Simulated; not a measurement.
# Worked calculation: interface traps by the conductance method, one level

Computed by a small program: `OMP_NUM_THREADS=1 python calculate.py 2030132 2030133 out.jsonl`, one thread of a shared Intel Xeon 2.30GHz, about 0.01 s for the whole run. Printed values are rounded.

MOS capacitor on an n-type substrate; psi is the band bending, negative in depletion; only majority carriers are counted. The traps exchange electrons with the conduction band; their admittance lies in parallel with Cd, and that pair in series with Cox and Rs. w = 2 pi f.

Parameters, values chosen for the exercise; band and dielectric values close to those of In0.53Ga0.47As: temperature T = 200 K; relative permittivity eps_r = 13.8; donor density Nd = 1.2e16 cm^-3; equivalent oxide thickness EOT = 4.5 nm; band bending psi ps = -0.174 V; capture cross-section for electrons sn = 1.8e-16 cm^2; thermal velocity vth = 4.6e7 cm/s; density of the level Nt = 3.1e10 cm^-2; series resistance times area Rs = 0 ohm cm^2; occupation of the level at this bias ft = 0.19; signal frequency f = 1800 Hz.

Constants: q = 1.602176634e-19 C, kB = 1.380649e-23 J/K, Vt = kB T/q, eps0 = 8.8541878128e-14 F/cm where lengths are in cm. Results are converted to the units shown.

Range of the model: In a narrow-gap semiconductor minority carriers respond as well once the bending nears the inversion point; they are left out.

## Capacitances and time constant

Cox = 3.9 eps0/EOT, LD = sqrt(eps0 eps_r Vt/(q Nd)), u = psi/Vt, Cd = (eps0 eps_r/(sqrt(2) LD)) |exp(u) - 1|/sqrt(exp(u) - u - 1); ns = Nd exp(u); tau = ft/(sn vth ns), Cit = q Nt ft (1 - ft)/Vt.

Cox = 767.3629 nF/cm^2
Cd = 86.55673 nF/cm^2
ns = 4.949647e11 cm^-3
tau = 4.636060e-5 s
Cit = 44.35145 nF/cm^2

## Parallel conductance and capacitance

With x = w tau: Gp/w = Cit x/(1 + x^2), Cp = Cd + Cit/(1 + x^2).

x = 0.5243260
Gp/w = 18.24009 nF/cm^2
Cp = 121.3444 nF/cm^2

The peak of Gp/w lies at x = 1 with the height 0.5 Cit; this frequency gives 0.411 Cit.

## What the bridge reads

Z = Rs + 1/(i w Cox) + 1/(Gp + i w Cp); the bridge reads 1/Z = Gm + i w Cm.

Cm = 105.0550 nF/cm^2
Gm/w = 13.59340 nF/cm^2

## Extraction from the readings

Ignoring Rs: Gp/w = w Cox^2 Gm/[Gm^2 + w^2 (Cox - Cm)^2].

extracted Gp/w = 18.24009 nF/cm^2

With Rs = 0 this returns Gp/w exactly.
